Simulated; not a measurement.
Worked calculation: transient enhanced diffusion after implantation: plus-n interstitials, dissolving clusters and loss to the surface. Computed by a small Python program that keeps every step. Command: `OMP_NUM_THREADS=1 python calculate.py 3018891 3018892 out.jsonl ted walk`. One thread of a shared host (Intel(R) Xeon(R) Processor @ 2.30GHz), about 0.01 s of CPU time with the checks. Intermediate numbers are printed to about 6 digits and carried at full precision; extremes and crossings named in words are read from the listed rows.

The implant leaves n Q interstitials in clusters at depth R_p. While clusters last they hold the free interstitials at a supersaturation S = C_I/C_I*; interstitials drain to the surface, and the part f_I of the dopant diffusion that uses interstitials speeds up in proportion to S.

Inputs (values chosen for the exercise, modelled on boron in silicon):
```
quantity                                        value      unit
dopant prefactor D0                              0.82    cm^2/s
dopant activation energy E                       3.47        eV
interstitial share f_I of the diffusion             1         -
prefactor of D_I C_I*                         1.3e+26  1/(cm s)
activation energy of D_I C_I*                    4.94        eV
prefactor S0 of the supersaturation           2.8e-05         -
energy E_S of the supersaturation                1.59        eV
implant dose Q                                4.8e+13    1/cm^2
interstitials kept per ion n                        1         -
depth of the damage R_p                            33        nm
surface recombination length L_s                   19        nm
starting width of the dopant profile sigma_0       20        nm
anneal (peak) temperature T                      1100         C
ramp rate                                         400       C/s
```

Anneal: spike.

Constants: k_B = 8.617333262e-05 eV/K.

## Rates at the anneal temperature

D* = D0 exp(-E/(k_B T)); D_I C_I* = P0 exp(-E_I/(k_B T)); S = 1 + S0 exp(E_S/(k_B T)); flux to the surface J = D_I C_I* (S - 1)/(R_p + L_s); D/D* = f_I S + (1 - f_I)/S, taking vacancies as depleted to 1/S. 1 nm = 1e-7 cm. Temperatures in kelvin are T(C) + 273.15.

equilibrium diffusivity D* = 1.50699e-13 cm^2/s

D_I C_I* = 9.61613e+07 1/(cm s)

supersaturation S = 20.1790

flux J = 3.54669e+14 1/(cm^2 s)

enhancement D/D* = 20.1790

## Duration and total effect at this temperature

The clusters last tau = n Q/J. If they dissolve fully at this T, the extra budget is (D/D* - 1) D* tau.

duration tau = 0.135338 s

extra budget if complete = 3.91161e-13 cm^2

For f_I S well above 1 this is f_I n Q (R_p + L_s) D*/(D_I C_I*) = 3.91e-13 cm^2, which does not depend on S.

## The anneal

Spike: T rises from 600 C to the peak at the ramp rate and falls back at a third of that rate, without hold. Trapezoid rule with 4000 equal temperature steps each way. Integrate dN/dt = -J while N > 0 from N = n Q, and d(Dt)/dt = D* (D/D*) while N > 0, D* afterwards; sigma^2 = sigma_0^2 + 2 (Dt).

budget (Dt) with the transient = 6.88021e-13 cm^2

budget without it = 6.61873e-14 cm^2

share of interstitials left = 0

final width sigma = 23.1863 nm

width without the transient = 20.3282 nm

The clusters are gone before the end. The budget is 10.4 times the equilibrium one. It exceeds the extra budget for removal at the peak temperature, since interstitials released on the cooler ramps move the dopant further. Caution: a constant S is a simplification: real clusters ripen, so S falls during the anneal; extrinsic diffusion, dopant clustering and the effect of the surface on the dopant profile are ignored.

## Complete anneals at different temperatures

Each row is isothermal and lasts just tau = n Q/J; total budget D* (D/D*) tau, equilibrium part D* tau; sigma^2 = sigma_0^2 + 2 (Dt).

Removing all clusters:
```
T (C)        S      tau (s)  total budget (cm^2)  equilibrium part (cm^2)  sigma (nm)
700    4803.83  1.53187e+04          6.45781e-11              1.34430e-14     115.393
750    1902.50  2.17468e+03          2.74278e-11              1.44168e-14      76.717
800     821.71  3.70316e+02          1.26220e-11              1.53606e-14      54.078
850     382.75  7.38248e+01          6.22886e-12              1.62740e-14      40.568
900     190.54  1.68862e+01          3.26909e-12              1.71571e-14      32.463
950     100.65  4.35752e+00          1.81273e-12              1.80102e-14      27.614
1000     56.10  1.25070e+00          1.05666e-12              1.88337e-14      24.725
1050     32.87  3.94493e-01          6.45138e-13              1.96285e-14      23.001
1100     20.18  1.35338e-01          4.11556e-13              2.03953e-14      21.962
```

tau falls by a factor 110000 from the first row to the last, with an activation energy near E_I - E_S = 3.35 eV. The total budget goes from 6.46e-11 to 4.12e-13 cm^2: a hotter anneal gives less diffusion, as D*/(D_I C_I*) falls with an energy E_I - E = 1.47 eV. This is why damage is removed hot and fast.

Checks made by the program: equilibrium budget against adaptive quadrature (relative difference 6e-07).
